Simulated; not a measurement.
# The same raw energies corrected as if they came from other cell sizes

Model: formation energy of a charged point defect from supercell energies. Computed by a small Python program. Command: `OMP_NUM_THREADS=1 python calculate.py 3016082 3016083 out.jsonl formation sweep`. One thread of a shared host (Intel(R) Xeon(R) Processor @ 2.30GHz), about 0.01 s of CPU time with the checks.

The host is a compound AB. Making the defect adds n_A = 1, n_B = 0 atoms to the cell. All total energies are inputs. E_F is counted from the valence-band maximum (VBM); x = 0 is A-rich and x = 1 B-rich growth.

Inputs (values chosen for the exercise, with gap and screening modelled on GaAs): gap E_g = 1.4 eV; E_VBM of the host cell = 1.002 eV; potential alignment dV = -0.15 eV; dielectric constant eps = 13.2; mu_A of the pure element = -1.731 eV; formation enthalpy dH of AB = -0.513 eV; growth condition x = 0.54; Fermi level E_F = 0.165 eV; temperature T = 800 K; site density N_s = 2.2e+22 cm^-3.

Defect: A interstitial. Supercell lattice: fcc.

charge states q: [1, 0, -1, -2]

E(defect, q) - E(host), in the order of q (eV): [-0.854, 0.359, 1.552, 3.41]

Constants: e^2/(4 pi eps_0) = 14.39964548 eV angstrom; k_B = 8.617333262e-05 eV/K.

Method:
- dmu_A = x dH and dmu_B = (1 - x) dH, so that dmu_A + dmu_B = dH; mu = mu(element) + dmu.
- The reservoir term is sum n_i mu_i.
- Image-charge correction of a point charge in a neutralising background: E_corr = q^2 alpha e^2/(4 pi eps_0) / (2 eps L), alpha = 2.888282 for a fcc array with L the cube root of the volume.
- E_f(q, E_F) = [E(defect, q) - E(host)] - sum n_i mu_i + q (E_VBM + dV + E_F) + E_corr(q).
- eps(q/q-1) = E_f(q - 1, 0) - E_f(q, 0).
- E_f(q, E_F) = E_f(q, 0) + q E_F.
- c_q = N_s exp(-E_f(q, E_F)/k_B T), with all degeneracy factors one and no vibrational entropy.

One run for each value:
```
cell length L (angstrom)  level (+1/0) (eV)  level (-1/-2) (eV)  lowest formation energy (eV)
8                                   0.16408              1.5968                        2.3670
11                                  0.21778              1.4357                        2.3142
14                                  0.24847              1.3436                        2.2835
17                                  0.26833              1.2840                        2.2637
21                                  0.28598              1.2311                        2.2460
24                                  0.29536              1.2029                        2.2367
27                                  0.30265              1.1810                        2.2294
30                                  0.30849              1.1635                        2.2235
```

Over the rows, level (+1/0) (eV) rises from 0.164 to 0.308 (exponent d ln y / d ln x 0.89 between the first rows and 0.18 between the last); level (-1/-2) (eV) falls from 1.60 to 1.16 (exponent d ln y / d ln x -0.33 between the first rows and -0.14 between the last); lowest formation energy (eV) falls from 2.37 to 2.22 (exponent d ln y / d ln x -0.071 between the first rows and -0.025 between the last). The correction falls as 1/L, so the levels tend to their raw, aligned values.

Caution (rows 8.00, 11.0, 14.0, 17.0): the largest image-charge correction in these energies, q^2 alpha e^2/(8 pi eps_0 eps L) with alpha = 2.888282, exceeds a quarter of the gap; the point-charge term alone is then a rough estimate, usually too large for a charge that is spread out.

Extremes, crossings and ranges named in words are read from the listed rows.
